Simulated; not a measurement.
Silicon, its oxide and volatile SiO: active and passive oxidation, oxide removal in vacuum and hydrogen: one step, computed by a small program.

Ideal gases, pure solids, standard pressure 1e5 Pa; N_Si = 49.9 atoms/nm^3, N_ox = 22.1 SiO2/nm^3, masses SiO 44.085 u and O2 31.998 u.

Problem. Can hydrogen reduce the oxide directly? Si + 2 H2O = SiO2 + 2 H2 is in equilibrium at p(H2O)/p(H2) = exp[(dH - T dS)/(2 R T)].

Inputs (values chosen for the exercise, modelled on the Si-O-H system):
```
quantity                          value       unit
dH of Si + 2 H2O -> SiO2 + 2 H2  -416.4     kJ/mol
dS of Si + 2 H2O -> SiO2 + 2 H2   -66.7  J/(mol K)
temperature T                      1190          K
total pressure p                 100000         Pa
```

Ambient: H2O in hydrogen.

critical pressure p_c = 0.02276919 Pa

Constants: R = 8.314462618 J/(mol K).

Give: equilibrium water fraction; p_c over the pressure for direct reduction.

Solution.

equilibrium water fraction = 0.04011 ppm

p_c over the pressure for direct reduction = 5.676

Direct reduction needs under 0.040 ppm of water, whereas the SiO route tolerates 0.23 ppm: a hydrogen bake cleans through SiO, helped by low total pressure.

Run time: the run behind this needed 0.01 s of wall time on one thread of Intel Xeon at 2.3 GHz. The host was shared with other jobs.
